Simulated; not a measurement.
Ellingham lines: oxide stability, oxygen pressures, gas ratios and reactions at interfaces: one step, computed by a small program. Command: `OMP_NUM_THREADS=1 python calculate.py 3022712 3022713 out.jsonl elling walk`. One thread of a shared host (Intel(R) Xeon(R) Processor @ 2.30GHz), about 0.01 s of CPU time with the checks.

dG = dH - T dS with constant dH and dS, pure solids at unit activity unless said otherwise, pressures in bar. The gas reaction is 2 H2 + O2 -> 2 H2O. Melting, changes of phase, lower oxides and carbides, which would bend or add lines, are left out.

Problem. The gas buffer. log10 p(O2) of the gas = dG_gas/(R T ln 10) - 2 log10(ratio); an oxide is in equilibrium with the ratio log10 r* = (dG_gas - dG_oxide)/(2 R T ln 10).

Inputs (values chosen for the exercise, modelled on Cu2O (oxide 1) and CoO (oxide 2)): dH of the gas reaction = -492 kJ/mol O2; dS of the gas reaction = -110 J/(mol K); temperature T = 850 K; gas ratio supplied, reducing over oxidising = 0.57.

Reactions per mole of O2: 4 Cu + O2 -> oxide 1; 2 Co + O2 -> oxide 2. Gas buffer: H2/H2O.

dG of oxide 1 = -217.65 kJ/mol O2

dG of oxide 2 = -341.45 kJ/mol O2

Constants: R = 8.314462618 J/(mol K).

Give: dG of the gas reaction; log10 p(O2) of the gas; log10 r* of oxide 1; log10 r* of oxide 2.

Solution.

dG of the gas reaction = -398.5 kJ/mol O2

log10 p(O2) of the gas = -24.00

log10 r* of oxide 1 = -5.557

log10 r* of oxide 2 = -1.753
